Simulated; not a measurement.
Worked calculation: Pariser-Parr-Pople SCF with singles CI, for the molecule C1=Cc2ccccc21 (SMILES; centres numbered as the heavy atoms are written). Computed by a small Python program that keeps every step. Settings: charge = 0, gamma = Ohno, start = huckel, damping = 0.5, iteration cap = 57, excitations kept = 6. Command: `OMP_NUM_THREADS=1 python calculate.py 31240 31241 out.jsonl` (the two numbers bound the seeds that draw the settings). One thread of a shared host (Intel(R) Xeon(R) Processor @ 2.60GHz), about 0.02 s of CPU time with the checks. Later iterations appear only in the table of the cycle.

## PPP integrals

Centres (angstrom, eV; a flat drawing with bonds scaled to 1.40 angstrom):
```
centre          x          y  core charge z          W   gamma_rr
1C      -1.959000   0.700000              1  11.160000  11.130000
2C      -1.959000  -0.700000              1  11.160000  11.130000
3C      -0.559000  -0.700000              1  11.160000  11.130000
4C       0.653000  -1.400000              1  11.160000  11.130000
5C       1.866000  -0.700000              1  11.160000  11.130000
6C       1.866000   0.700000              1  11.160000  11.130000
7C       0.653000   1.400000              1  11.160000  11.130000
8C      -0.559000   0.700000              1  11.160000  11.130000
```

Resonance integrals (eV):
```
i  j       beta
1  2  -2.390000
2  3  -2.390000
3  4  -2.390000
4  5  -2.390000
5  6  -2.390000
6  7  -2.390000
7  8  -2.390000
8  1  -2.390000
8  3  -2.390000
```

Ohno: gamma = 14.399645/sqrt(R^2 + a^2), a = 2 x 14.399645/(gamma_rr + gamma_ss); H_rr = -W_r - sum_(s != r) z_s gamma_rs; H_rs = beta for bonds.

repulsion gamma_rs (eV):
```
           1C         2C         3C         4C         5C         6C         7C         8C
1C  11.130000   7.553862   6.088312   4.008201   3.369367   3.566141   4.803517   7.553862
2C   7.553862  11.130000   7.553862   4.803517   3.566141   3.369367   4.008201   6.088312
3C   6.088312   7.553862  11.130000   7.554960   5.239019   4.668310   5.239602   7.553862
4C   4.008201   4.803517   7.554960  11.130000   7.552439   5.238761   4.668463   5.239602
5C   3.369367   3.566141   5.239019   7.552439  11.130000   7.553862   5.238761   4.668310
6C   3.566141   3.369367   4.668310   5.238761   7.553862  11.130000   7.552439   5.239019
7C   4.803517   4.008201   5.239602   4.668463   5.238761   7.552439  11.130000   7.554960
8C   7.553862   6.088312   7.553862   5.239602   4.668310   5.239019   7.554960  11.130000
```

core matrix H (eV):
```
            1C          2C          3C          4C          5C          6C          7C          8C
1C  -48.103263   -2.390000    0.000000    0.000000    0.000000    0.000000    0.000000   -2.390000
2C   -2.390000  -48.103263   -2.390000    0.000000    0.000000    0.000000    0.000000    0.000000
3C    0.000000   -2.390000  -55.057927   -2.390000    0.000000    0.000000    0.000000   -2.390000
4C    0.000000    0.000000   -2.390000  -50.225945   -2.390000    0.000000    0.000000    0.000000
5C    0.000000    0.000000    0.000000   -2.390000  -48.347900   -2.390000    0.000000    0.000000
6C    0.000000    0.000000    0.000000    0.000000   -2.390000  -48.347900   -2.390000    0.000000
7C    0.000000    0.000000    0.000000    0.000000    0.000000   -2.390000  -50.225945   -2.390000
8C   -2.390000    0.000000   -2.390000    0.000000    0.000000    0.000000   -2.390000  -55.057927
```

## Starting guess

pi electrons, sum of z_r less the charge = 8

Orbitals of the Hueckel matrix of the beta values.

P at the start:
```
           1C         2C         3C         4C         5C         6C         7C         8C
1C   1.000000   0.897447   0.000000  -0.347681   0.000000   0.165934   0.000000   0.214878
2C   0.897447   1.000000   0.214878   0.000000   0.165934   0.000000  -0.347681   0.000000
3C   0.000000   0.214878   1.000000   0.728493   0.000000  -0.347681   0.000000   0.549766
4C  -0.347681   0.000000   0.728493   1.000000   0.562559   0.000000  -0.178727   0.000000
5C   0.000000   0.165934   0.000000   0.562559   1.000000   0.731513   0.000000  -0.347681
6C   0.165934   0.000000  -0.347681   0.000000   0.731513   1.000000   0.562559   0.000000
7C   0.000000  -0.347681   0.000000  -0.178727   0.000000   0.562559   1.000000   0.728493
8C   0.214878   0.000000   0.549766   0.000000  -0.347681   0.000000   0.728493   1.000000
```

## Iteration 1: Fock matrix

F_rr = H_rr + P_rr gamma_rr / 2 + sum_(s != r) P_ss gamma_rs; F_rs = H_rs - P_rs gamma_rs / 2; E = tr P (H + F) / 2 + core repulsion sum_(r<s) z_r z_s gamma_rs.

F (eV):
```
           1C         2C         3C         4C         5C         6C         7C         8C
1C  -5.595000  -5.779596   0.000000   0.696787   0.000000  -0.295872   0.000000  -3.201581
2C  -5.779596  -5.595000  -3.201581   0.000000  -0.295872   0.000000   0.696787   0.000000
3C   0.000000  -3.201581  -5.595000  -5.141868   0.000000   0.811540   0.000000  -4.466430
4C   0.696787   0.000000  -5.141868  -5.595000  -4.514347   0.000000   0.417189   0.000000
5C   0.000000  -0.295872   0.000000  -4.514347  -5.595000  -5.152874   0.000000   0.811540
6C  -0.295872   0.000000   0.811540   0.000000  -5.152874  -5.595000  -4.514347   0.000000
7C   0.000000   0.696787   0.000000   0.417189   0.000000  -4.514347  -5.595000  -5.141868
8C  -3.201581   0.000000  -4.466430   0.000000   0.811540   0.000000  -5.141868  -5.595000
```

pi energy = -106.005567 eV

## Iteration 1: orbitals and new P

Diagonalise F (the basis is taken as orthonormal) and form P = 2 sum c c over the lowest orbitals; 0.5 of the old P is kept.

orbital energies (eV): -15.436443  -12.793313  -11.414180  -9.356136  -1.833864  0.224180  1.603313  4.246443

P after iteration 1:
```
           1C         2C         3C         4C         5C         6C         7C         8C
1C   1.000000   0.913547   0.000000  -0.320022   0.000000   0.150671   0.000000   0.196808
2C   0.913547   1.000000   0.196808   0.000000   0.150671   0.000000  -0.320022   0.000000
3C   0.000000   0.196808   1.000000   0.735627   0.000000  -0.345844   0.000000   0.547838
4C  -0.320022   0.000000   0.735627   1.000000   0.562629   0.000000  -0.196835   0.000000
5C   0.000000   0.150671   0.000000   0.562629   1.000000   0.735450   0.000000  -0.345844
6C   0.150671   0.000000  -0.345844   0.000000   0.735450   1.000000   0.562629   0.000000
7C   0.000000  -0.320022   0.000000  -0.196835   0.000000   0.562629   1.000000   0.735627
8C   0.196808   0.000000   0.547838   0.000000  -0.345844   0.000000   0.735627   1.000000
```

## Iteration 2: Fock matrix

As before.

F (eV):
```
           1C         2C         3C         4C         5C         6C         7C         8C
1C  -5.595000  -5.840402   0.000000   0.641356   0.000000  -0.268656   0.000000  -3.133330
2C  -5.840402  -5.595000  -3.133330   0.000000  -0.268656   0.000000   0.641356   0.000000
3C   0.000000  -3.133330  -5.595000  -5.168817   0.000000   0.807255   0.000000  -4.459146
4C   0.641356   0.000000  -5.168817  -5.595000  -4.514609   0.000000   0.459458   0.000000
5C   0.000000  -0.268656   0.000000  -4.514609  -5.595000  -5.167745   0.000000   0.807255
6C  -0.268656   0.000000   0.807255   0.000000  -5.167745  -5.595000  -4.514609   0.000000
7C   0.000000   0.641356   0.000000   0.459458   0.000000  -4.514609  -5.595000  -5.168817
8C  -3.133330   0.000000  -4.459146   0.000000   0.807255   0.000000  -5.168817  -5.595000
```

pi energy = -106.054157 eV

## Iteration 2: orbitals and new P

As before.

orbital energies (eV): -15.430390  -12.793812  -11.424961  -9.398594  -1.791406  0.234961  1.603812  4.240390

P after iteration 2:
```
           1C         2C         3C         4C         5C         6C         7C         8C
1C   1.000000   0.924731   0.000000  -0.300021   0.000000   0.139843   0.000000   0.183558
2C   0.924731   1.000000   0.183558   0.000000   0.139843   0.000000  -0.300021   0.000000
3C   0.000000   0.183558   1.000000   0.739901   0.000000  -0.344357   0.000000   0.547616
4C  -0.300021   0.000000   0.739901   1.000000   0.563187   0.000000  -0.210202   0.000000
5C   0.000000   0.139843   0.000000   0.563187   1.000000   0.737856   0.000000  -0.344357
6C   0.139843   0.000000  -0.344357   0.000000   0.737856   1.000000   0.563187   0.000000
7C   0.000000  -0.300021   0.000000  -0.210202   0.000000   0.563187   1.000000   0.739901
8C   0.183558   0.000000   0.547616   0.000000  -0.344357   0.000000   0.739901   1.000000
```

## Iteration 3: Fock matrix

As before.

F (eV):
```
           1C         2C         3C         4C         5C         6C         7C         8C
1C  -5.595000  -5.882646   0.000000   0.601273   0.000000  -0.249351   0.000000  -3.083287
2C  -5.882646  -5.595000  -3.083287   0.000000  -0.249351   0.000000   0.601273   0.000000
3C   0.000000  -3.083287  -5.595000  -5.184961   0.000000   0.803783   0.000000  -4.458307
4C   0.601273   0.000000  -5.184961  -5.595000  -4.516718   0.000000   0.490661   0.000000
5C   0.000000  -0.249351   0.000000  -4.516718  -5.595000  -5.176829   0.000000   0.803783
6C  -0.249351   0.000000   0.803783   0.000000  -5.176829  -5.595000  -4.516718   0.000000
7C   0.000000   0.601273   0.000000   0.490661   0.000000  -4.516718  -5.595000  -5.184961
8C  -3.083287   0.000000  -4.458307   0.000000   0.803783   0.000000  -5.184961  -5.595000
```

pi energy = -106.089007 eV

## Iteration 3: orbitals and new P

As before.

orbital energies (eV): -15.425820  -12.794289  -11.431964  -9.428976  -1.761024  0.241964  1.604289  4.235820

P after iteration 3:
```
           1C         2C         3C         4C         5C         6C         7C         8C
1C   1.000000   0.932501   0.000000  -0.285532   0.000000   0.132163   0.000000   0.173834
2C   0.932501   1.000000   0.173834   0.000000   0.132163   0.000000  -0.285532   0.000000
3C   0.000000   0.173834   1.000000   0.742301   0.000000  -0.343189   0.000000   0.548357
4C  -0.285532   0.000000   0.742301   1.000000   0.564032   0.000000  -0.220069   0.000000
5C   0.000000   0.132163   0.000000   0.564032   1.000000   0.739211   0.000000  -0.343189
6C   0.132163   0.000000  -0.343189   0.000000   0.739211   1.000000   0.564032   0.000000
7C   0.000000  -0.285532   0.000000  -0.220069   0.000000   0.564032   1.000000   0.742301
8C   0.173834   0.000000   0.548357   0.000000  -0.343189   0.000000   0.742301   1.000000
```

## Convergence

Stop when output and input P, before any damping, agree to 1e-7.

Course of the cycle:
```
iteration         E (eV)  largest |P(out) - P(in)|
1          -106.00556739                  5.53e-02
2          -106.05415741                  4.00e-02
3          -106.08900715                  2.90e-02
4          -106.11188741                  2.10e-02
5          -106.12618100                  1.53e-02
6          -106.13484575                  1.12e-02
7          -106.14000364                  8.20e-03
8          -106.14304386                  6.04e-03
9          -106.14482992                  4.48e-03
10         -106.14588158                  3.34e-03
11         -106.14650532                  2.52e-03
...                  ...                       ...
47         -106.14752048                  6.01e-06
48         -106.14752048                  5.12e-06
49         -106.14752048                  4.35e-06
50         -106.14752049                  3.70e-06
51         -106.14752049                  3.15e-06
52         -106.14752049                  2.68e-06
53         -106.14752049                  2.28e-06
54         -106.14752049                  1.94e-06
55         -106.14752049                  1.65e-06
56         -106.14752049                  1.41e-06
57         -106.14752049                  1.20e-06
```

Not converged within 57 iterations: the residual falls steadily but slowly, by a factor of about 0.85 a step. Reruns (cap 100 unless said): damping 0: converged in 34 (E = -106.14752); the same settings with a cap of 400: converged in 73 (E = -106.14752).
